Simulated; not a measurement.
Inside a calculation. Model: diffusion-limited precipitation (Ham) of oxygen in silicon, with curvature and internal gettering. Computed by a small Python program that keeps every step. Command: `OMP_NUM_THREADS=1 python calculate.py 3006851 3006852 out.jsonl oxyprecip walk`. One thread of a shared host (Intel(R) Xeon(R) Processor @ 2.30GHz), about 0.02 s of CPU time with the checks. Intermediate numbers are printed to about 6 digits and carried at full precision; extremes and crossings named in words are read from the listed rows.

N equal spheres grow from a supersaturated solution; each draws the steady flux of an isolated sphere, and the matrix concentration C falls as they grow.

Inputs (values chosen for the exercise, modelled on interstitial oxygen and iron in Czochralski silicon):
```
quantity                                 value    unit
oxygen concentration C0                7.9e+17  1/cm^3
solubility prefactor                   7.9e+22  1/cm^3
solubility energy                         1.53      eV
diffusion prefactor                       0.11  cm^2/s
diffusion energy                          2.51      eV
oxygen density in the precipitate C_p  4.6e+22  1/cm^3
interface energy gamma                    0.37   J/m^2
precipitate density N                  1.3e+10  1/cm^3
starting radius r0                         2.8      nm
temperature T                             1000       C
time t                                     1.5       h
metal diffusion prefactor               0.0011  cm^2/s
metal diffusion energy                   0.682      eV
gettering temperature T_g                  500       C
```

Constants: k_B = 8.617333262e-05 eV/K; k_B = 1.380649e-23 J/K.

## Solubility, diffusivity and critical radius

C* and D are prefactor x exp(-energy/(k_B T)); S = C0/C*; capillary length l = 2 gamma/(C_p k_B T); critical radius r_c = l/ln S (strain ignored). Temperatures in kelvin are T(C) + 273.15.

solubility C* = 6.93594e+16 1/cm^3

diffusivity D = 1.27506e-11 cm^2/s

supersaturation S = 11.3899

capillary length l = 0.915190 nm

critical radius r_c = 0.376198 nm

r0 is 7.44 times r_c, so the particles grow.

## Ham scales

Final radius without curvature: r_f = (r0^3 + 3 (C0 - C*)/(4 pi N C_p))^(1/3); time constant tau = 1/(4 pi N D r_f). Early law: r^2 = r0^2 + 2 D t (C0 - C*)/C_p.

final radius r_f = 66.0167 nm

time constant tau = 20.2004 h

radius from the early law = 14.9523 nm

## Growth for the time t

dr/dt = D (C - C* exp(l/r))/(C_p r), C = C0 - (4 pi/3) N C_p (r^3 - r0^3), integrated adaptively (tolerance 1e-10); oxygen precipitated = C0 - C, its share of the excess = (C0 - C)/(C0 - C*).

radius r = 14.8415 nm

oxygen precipitated = 8.13389e+15 1/cm^3

share of the excess precipitated = 0.0112870

t/tau = 0.0743: depletion is not yet felt.

## Full kinetics against the limiting laws

Share precipitated = (4 pi/3) N C_p (r^3 - r0^3)/(C0 - C*). Early law as above; Avrami form 1 - exp(-(2t/(3 tau))^(3/2)), which has the early slope for r0 = 0; late law 1 - share proportional to exp(-t/tau). Early-law shares above 1 are formal, as that law ignores depletion.

Course of precipitation:
```
t/tau    t (h)   r (nm)  share, full  share, early law  share, Avrami
0.03    0.6060   9.6718  3.06845e-03       3.14209e-03    2.82443e-03
0.10    2.0200  17.1339  1.74078e-02       1.78377e-02    1.70660e-02
0.20    4.0401  23.9497  4.76734e-02       4.95969e-02    4.75203e-02
0.40    8.0802  33.2100  1.27238e-01       1.39020e-01    1.28645e-01
0.70   14.1403  42.4482  2.65782e-01       3.20551e-01    2.72975e-01
1.00   20.2004  48.7794  4.03366e-01       5.46439e-01    4.19770e-01
1.50   30.3006  55.6379  5.98589e-01       1.00259e+00    6.32121e-01
2.00   40.4008  59.7254  7.40462e-01       1.54258e+00    7.85533e-01
3.00   60.6012  63.6846  8.97711e-01       2.83206e+00    9.40894e-01
4.00   80.8016  65.1394  9.60658e-01       4.35881e+00    9.87153e-01
```

The share grows as t^1.45 between the second and third rows (3/2 for negligible r0). The early law is within 10 % in 4 of the 10 rows. Between the last rows 1 - share decays at a rate 0.96/tau (1/tau in the late limit without curvature). The Avrami form gives 0.632 against 0.599 at 1.5 tau and 0.987 against 0.961 at 4 tau; its exponent keeps growing as t^(3/2), and it leaves out the curvature that keeps some oxygen in solution.

## Gettering of a fast metal

The precipitates act as perfect sinks: tau_g = 1/(4 pi N r D_m) with r after the time t, D_m = prefactor x exp(-energy/(k_B T_g)); mean spacing N^(-1/3).

metal diffusivity D_m = 3.94254e-08 cm^2/s

gettering time tau_g = 104.615 s

mean spacing = 4.25290 um

Caution: one size class, no nucleation, no strain and no self-interstitials: real distributions coarsen, and the sinks work only while the metal is supersaturated.

Checks made by the program: integration without curvature against Ham's closed form (relative difference 2e-10).
